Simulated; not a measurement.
Inside a calculation. Model: Ellingham lines: oxide stability, oxygen pressures, gas ratios and reactions at interfaces. Computed by a small Python program that keeps every step. Command: `OMP_NUM_THREADS=1 python calculate.py 3014280 3014281 out.jsonl elling walk`. One thread of a shared host (Intel(R) Xeon(R) Processor @ 2.30GHz), about 0.01 s of CPU time with the checks. Intermediate numbers are printed to about 5 digits and carried at full precision; extremes and crossings named in words are read from the listed rows.

dG = dH - T dS with constant dH and dS, pure solids at unit activity unless said otherwise, pressures in bar. The gas reaction is 2 H2 + O2 -> 2 H2O. Melting, changes of phase, lower oxides and carbides, which would bend or add lines, are left out.

Inputs (values chosen for the exercise, modelled on CoO (oxide 1) and WO2 (oxide 2)):
```
quantity                                       value       unit
dH of oxide 1                                 -468.5  kJ/mol O2
dS of oxide 1                                   -138  J/(mol K)
dH of oxide 2                                 -581.7  kJ/mol O2
dS of oxide 2                                   -174  J/(mol K)
dH of the gas reaction                          -492  kJ/mol O2
dS of the gas reaction                          -110  J/(mol K)
metal atoms per O2 in oxide 1, n                   2          -
activity of metal 1 in an alloy              0.00013          -
temperature T                                   1375          K
gas ratio supplied, reducing over oxidising  8.1e+06          -
dH of 2 C + O2 -> 2 CO                          -223  kJ/mol O2
dS of 2 C + O2 -> 2 CO                           175  J/(mol K)
```

Reactions per mole of O2: 2 Co + O2 -> oxide 1; W + O2 -> oxide 2. Gas buffer: H2/H2O.

Constants: R = 8.314462618 J/(mol K).

## Free energies and dissociation pressures

dG = dH - T dS; metal and oxide coexist at log10 p(O2) = dG/(R T ln 10).

dG of oxide 1 = -278.75 kJ/mol O2

dG of oxide 2 = -342.45 kJ/mol O2

log10 p(O2) of oxide 1 = -10.589

log10 p(O2) of oxide 2 = -13.009

Oxide 2 lies lower, so its metal takes oxygen from the other oxide.

## Displacement at an interface

Metal 2 + oxide 1 -> metal 1 + oxide 2 has dG_x = dG_2 - dG_1 per mole of O2 moved. With metal 1 dissolved at activity a the reaction gains n R T ln a; it is at equilibrium for log10 a* = -dG_x/(n R T ln 10). The lines cross at T_x = (dH_2 - dH_1)/(dS_2 - dS_1).

dG_x, pure metals = -63.7 kJ/mol O2

dG_x at the activity a = -268.29 kJ/mol O2

log10 a* = 1.2099

Crossing temperature T_x: none between 300 and 2500 K

Metal 2 reduces oxide 1 at any activity of metal 1 up to 1, since a* is not below 1: an interlayer of oxide 2 grows. Compounds of the two metals and mixed oxides are left out and can change the verdict.

## The gas buffer

log10 p(O2) of the gas = dG_gas/(R T ln 10) - 2 log10(ratio); an oxide is in equilibrium with the ratio log10 r* = (dG_gas - dG_oxide)/(2 R T ln 10).

dG of the gas reaction = -340.75 kJ/mol O2

log10 p(O2) of the gas = -26.761

log10 r* of oxide 1 = -1.1776

log10 r* of oxide 2 = 0.032290

The gas reduces both oxides. The window for selective oxidation is 1.21 decades of the ratio wide.

## Temperature at which the supplied gas reduces oxide 1; reduction by carbon

With r* the gas ratio in equilibrium with oxide 1 (a higher ratio reduces it), r* = ratio at T_r = (dH_gas - dH_1)/(dS_gas - dS_1 + 2 R ln ratio), given only if between 300 and 2500 K. Carbon reduces oxide 1 at 1 bar of CO above T_C = (dH_C - dH_1)/(dS_C - dS_1); log10 p(CO) at T = (dG_1 - dG_C)/(2 R T ln 10).

T_r: none between 300 and 2500 K

T_C = 784.35 K

log10 p(CO) = 3.5115

The CO line falls with T because the reaction makes gas, while oxide lines rise, so they cross. Pumping CO down to 1e-6 bar lowers T_C to 452 K, where kinetics, not equilibrium, decide.

## The diagram

dG = dH - T dS for each reaction; the gas line is dG_gas - 2 R T ln(ratio), that is R T ln p(O2) of the supplied gas; the ratio in equilibrium with an oxide is log10 r* = (dG_gas - dG_oxide)/(2 R T ln 10).

Lines (kJ/mol O2):
```
T (K)  oxide 1  oxide 2  supplied gas  log10 r* 1  log10 r* 2
500     -399.5   -494.7       -569.26     -1.9588      3.0139
650     -378.8   -468.6       -592.44     -1.6755      1.9326
800     -358.1   -442.5       -615.62     -1.4985      1.2569
950     -337.4   -416.4       -638.80     -1.3773      0.7945
1100    -316.7   -390.3       -661.97     -1.2892      0.4582
1250    -296.0   -364.2       -685.15     -1.2223      0.2027
1400    -275.3   -338.1       -708.33     -1.1697      0.0019
1600    -247.7   -303.3       -739.24     -1.1149     -0.2073
```

Oxide 1 is reduced in the supplied gas at all these T. Oxide 2 is reduced in the supplied gas at all these T. The gap of log10 r* between the oxides goes from 5.0 to 0.9 decades: it is the difference in dG over 2 R T ln 10.

Checks made by the program: the equilibrium ratio against the equilibrium constant of the reduction (relative difference below 1e-10).
